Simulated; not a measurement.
Changing the temperature T: diffusion-limited precipitation (Ham) of oxygen in silicon, with curvature and internal gettering. Computed by a small Python program. Command: `OMP_NUM_THREADS=1 python calculate.py 3000243 3000244 out.jsonl oxyprecip sweep`. One thread of a shared host (Intel(R) Xeon(R) Processor @ 2.30GHz), about 0.03 s of CPU time with the checks.

N equal spheres grow from a supersaturated solution; each draws the steady flux of an isolated sphere, and the matrix concentration C falls as they grow.

Inputs (values chosen for the exercise, modelled on interstitial oxygen and iron in Czochralski silicon): oxygen concentration C0 = 9.1e+17 1/cm^3; solubility prefactor = 9.5e+22 1/cm^3; solubility energy = 1.53 eV; diffusion prefactor = 0.14 cm^2/s; diffusion energy = 2.55 eV; oxygen density in the precipitate C_p = 4.6e+22 1/cm^3; interface energy gamma = 0.27 J/m^2; precipitate density N = 3e+09 1/cm^3; starting radius r0 = 1.5 nm; time t = 0.55 h.

Constants: k_B = 8.617333262e-05 eV/K; k_B = 1.380649e-23 J/K.

Method:
- C* and D are prefactor x exp(-energy/(k_B T)); S = C0/C*; capillary length l = 2 gamma/(C_p k_B T); critical radius r_c = l/ln S (strain ignored).
- Temperatures in kelvin are T(C) + 273.15.
- dr/dt = D (C - C* exp(l/r))/(C_p r), C = C0 - (4 pi/3) N C_p (r^3 - r0^3), integrated adaptively (tolerance 1e-10); oxygen precipitated = C0 - C, its share of the excess = (C0 - C)/(C0 - C*).

One run for each value:
```
temperature T (C)  oxygen precipitated (1/cm^3)  radius r (nm)  supersaturation S  critical radius r_c (nm)
700                                   8.923e+10           1.52          8.034e+02                     0.131
750                                   4.030e+11           1.60          3.294e+02                     0.143
800                                   1.670e+12           1.84          1.467e+02                     0.159
900                                   2.825e+13           3.74          3.582e+01                     0.203
950                                   1.139e+14           5.85          1.929e+01                     0.235
1000                                  4.219e+14           9.02          1.091e+01                     0.279
1050                                  1.377e+15          13.36          6.441e+00                     0.345
1100                                  3.814e+15          18.76          3.952e+00                     0.451
1150                                  8.360e+15          24.37          2.509e+00                     0.650
1200                                  1.178e+16          27.32          1.643e+00                     1.163
```

Give the missing row, temperature T (C) = 850.

Computed row:
```
temperature T (C)  oxygen precipitated (1/cm^3)  radius r (nm)  supersaturation S  critical radius r_c (nm)
850                                   6.819e+12           2.48          7.026e+01                     0.178
```

Interpolating between the two neighbouring rows (linearly) misses most in oxygen precipitated (1/cm^3), by 120 %. Over the rows, oxygen precipitated (1/cm^3) rises from 8.92e10 to 1.18e16; radius r (nm) rises from 1.52 to 27.3; supersaturation S falls from 803 to 1.64. Diffusion speeds up with T while the supersaturation shrinks.

Caution (rows 700, 750, 800, 850, 900, 950, 1000, 1050): a critical radius of a few angstrom is a cluster of a few atoms, where a continuum interface energy is only a guide.
